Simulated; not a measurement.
Inside a calculation. Model: gas equilibrium in the Si-H-Cl system over solid silicon: deposition, etching and selectivity. Computed by a small Python program that keeps every step. Command: `OMP_NUM_THREADS=1 python calculate.py 3008108 3008109 out.jsonl sicl walk`. One thread of a shared host (Intel(R) Xeon(R) Processor @ 2.30GHz), about 0.3 s of CPU time with the checks. Intermediate numbers are printed to about 6 digits and carried at full precision; extremes and crossings named in words are read from the listed rows.

Ideal gas over pure silicon; species H2, HCl, SiCl4, SiHCl3, SiH2Cl2, SiCl2; Cl2 and SiH4 are negligible. Pressures in bar.

Inputs (values chosen for the exercise, modelled on the Si-H-Cl system):
```
quantity                        value  unit
temperature T                     980     K
pressure p                        0.3   bar
source per H2 in the feed y_s  0.0065     -
HCl per H2 in the feed y_h          0     -
start: log10 p(HCl)/bar           1.5     -
largest number of steps             6     -
```

Silicon source: SiHCl3.

dH of formation from Si, H2, Cl2 (kJ/mol): HCl -94.32, SiCl4 -658.4, SiHCl3 -499.2, SiH2Cl2 -325.5, SiCl2 -170.5

dS of formation (J/(mol K)): HCl 5.98, SiCl4 -131, SiHCl3 -103, SiH2Cl2 -91.8, SiCl2 36.1

Constants: R = 8.314462618 J/(mol K).

## Equilibrium constants

K_i = exp[-(dH_i - T dS_i)/(R T)]. Eliminating Cl2 with HCl, a species SiH_a Cl_c has p = K_i K_HCl^(-c) p(HCl)^c p(H2)^((a - c)/2) =: Q_i p(HCl)^c p(H2)^((a - c)/2).

log10 K_i: HCl 5.3396, SiCl4 28.2499, SiHCl3 21.2271, SiH2Cl2 12.5540, SiCl2 10.9732

log10 Q_i: SiCl4 6.89155, SiHCl3 5.20837, SiH2Cl2 1.87482, SiCl2 0.29406

## Ratios in the feed

Per H2: Cl = 3 y_s + y_h, H = 2 + 1 y_s + y_h, Si = y_s. Cl/H is conserved; Si/Cl is not.

Cl/H = 0.00971842

Si/Cl in the feed = 0.333333

## Solving for the gas

Two unknowns: for a trial p(HCl), p(H2) follows from the sum of pressures = p; the residual is r = log10[(sum c p)/(2 p(H2) + sum a p)] - log10(Cl/H), the sums running over all species with c chlorine and a hydrogen atoms, HCl included. Newton steps in log10 p(HCl) with a backward difference of 1e-6; where no p(H2) fits (a dash) the trial is lowered by 0.5 and later steps stay below it, by halving; the larger root for p(H2) is taken; stop at |r| < 1e-10.

Iteration:
```
step  log10 p(HCl)  p(H2) (bar)  residual r
1              1.5            -           -
2              1.0            -           -
3              0.5            -           -
4              0.0            -           -
5             -0.5            -           -
6             -1.0            -           -
```

partial pressures (bar): H2 0, HCl 0, SiCl4 0, SiHCl3 0, SiH2Cl2 0, SiCl2 0

converged (1 yes, 0 no) = 0

Not converged within the cap (the zero pressures are placeholders, not results): the start lies far too high, where HCl and the chlorosilanes alone exceed the total pressure, and the steps were spent walking down.

Reruns converge with start: log10 p(HCl)/bar = -2.0; or with largest number of steps = 60.
